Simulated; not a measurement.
Hydrogen passivation and dissociation of interface defects with a spread of activation energies: one step, computed by a small program. Command: `OMP_NUM_THREADS=1 python calculate.py 3028473 3028474 out.jsonl passivation walk`. One thread of a shared host (Intel(R) Xeon(R) Processor @ 2.30GHz), about 0.01 s of CPU time with the checks.

Active defects P react as P + H2 -> HP + H and HP -> P + H; released atomic hydrogen is removed. All defects start active. Activation energies are normally distributed, independently for the two reactions.

Question. Sites at the mean energies. a = k_f0 [H2] exp(-E_f/k_B T), b = k_d0 exp(-E_d/k_B T); the active share of one kind of site is b/(a + b) + (a/(a + b)) exp(-(a + b) t).

Inputs (values chosen for the exercise, close to those used for dangling bonds at Si/SiO2):
```
quantity                        value    unit
mean passivation energy E_f       1.4      eV
prefactor k_f0                1.7e-08  cm^3/s
mean dissociation energy E_d      2.9      eV
prefactor k_d0                3.1e+13     1/s
dissolved hydrogen [H2]       2.2e+16   cm^-3
anneal temperature T              910       K
anneal time t                     710       s
```

Ambient: hydrogen.

Constants: k_B = 8.617333262e-05 eV/K.

Give: passivation rate a; dissociation rate b; active share, single energy; steady active share, single energy.

Answer.

passivation rate a = 6.5973 1/s

dissociation rate b = 0.0026948 1/s

active share, single energy = 4.0831e-04

steady active share, single energy = 4.0831e-04
